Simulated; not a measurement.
# From one set of inputs to another, one input at a time

Model: hydrogen passivation and dissociation of interface defects with a spread of activation energies. Computed by a small Python program. Command: `OMP_NUM_THREADS=1 python calculate.py 3005075 3005076 out.jsonl passivation ladder`. One thread of a shared host (Intel(R) Xeon(R) Processor @ 2.30GHz), about 0.02 s of CPU time with the checks.

Active defects P react as P + H2 -> HP + H and HP -> P + H; released atomic hydrogen is removed. All defects start active. Activation energies are normally distributed, independently for the two reactions.

The inputs printed are set A. Inputs not listed in the table keep their values of set A, so the rows need not describe a real material.

Inputs (values chosen for the exercise, close to those used for dangling bonds at Si/SiO2): mean passivation energy E_f = 1.55 eV; prefactor k_f0 = 4e-08 cm^3/s; mean dissociation energy E_d = 2.65 eV; prefactor k_d0 = 1.2e+13 1/s; dissolved hydrogen [H2] = 2.7e+18 cm^-3; anneal temperature T = 880 K; anneal time t = 1300 s.

Ambient: hydrogen.

Constants: k_B = 8.617333262e-05 eV/K.

Method. a = k_f0 [H2] exp(-E_f/k_B T), b = k_d0 exp(-E_d/k_B T); the active share of one kind of site is b/(a + b) + (a/(a + b)) exp(-(a + b) t).

Each row keeps all changes above it:
```
input moved                           from       to  active share, single energy  dissociation rate b (1/s)  passivation rate a (1/s)
set A                                    -        -                   5.5720e-05                 7.9905e-03                1.4340e+02
prefactor k_f0 (cm^3/s)              4e-08  1.6e-08                   1.3929e-04                 7.9905e-03                5.7359e+01
mean passivation energy E_f (eV)      1.55     1.64                   4.5626e-04                 7.9905e-03                1.7505e+01
anneal time t (s)                     1300     6600                   4.5626e-04                 7.9905e-03                1.7505e+01
mean dissociation energy E_d (eV)     2.65     2.84                   3.7261e-05                 6.5229e-04                1.7505e+01
prefactor k_d0 (1/s)               1.2e+13    1e+13                   3.1051e-05                 5.4358e-04                1.7505e+01
anneal temperature T (K)               880      510                   9.8243e-01                 8.6169e-16                2.6862e-06
dissolved hydrogen [H2] (cm^-3)    2.7e+18  2.6e+17                   9.9829e-01                 8.6169e-16                2.5867e-07
```

Where does the difference come from?

Active share, single energy goes from 5.57e-5 to 0.998, a factor 17900 in all. The largest single move comes from anneal temperature T (a factor 31600), and mean dissociation energy E_d works against it (a factor 0.0817). Dissociation rate b goes from 0.00799 to 8.62e-16, a factor 1.08e-13 in all. The largest single move comes from anneal temperature T (a factor 1.59e-12). Passivation rate a goes from 143 to 2.59e-7, a factor 1.80e-9 in all. The largest single move comes from anneal temperature T (a factor 1.53e-7). The single moves hold for this order of the switches; the total does not depend on the order.

Extremes, crossings and ranges named in words are read from the listed rows.
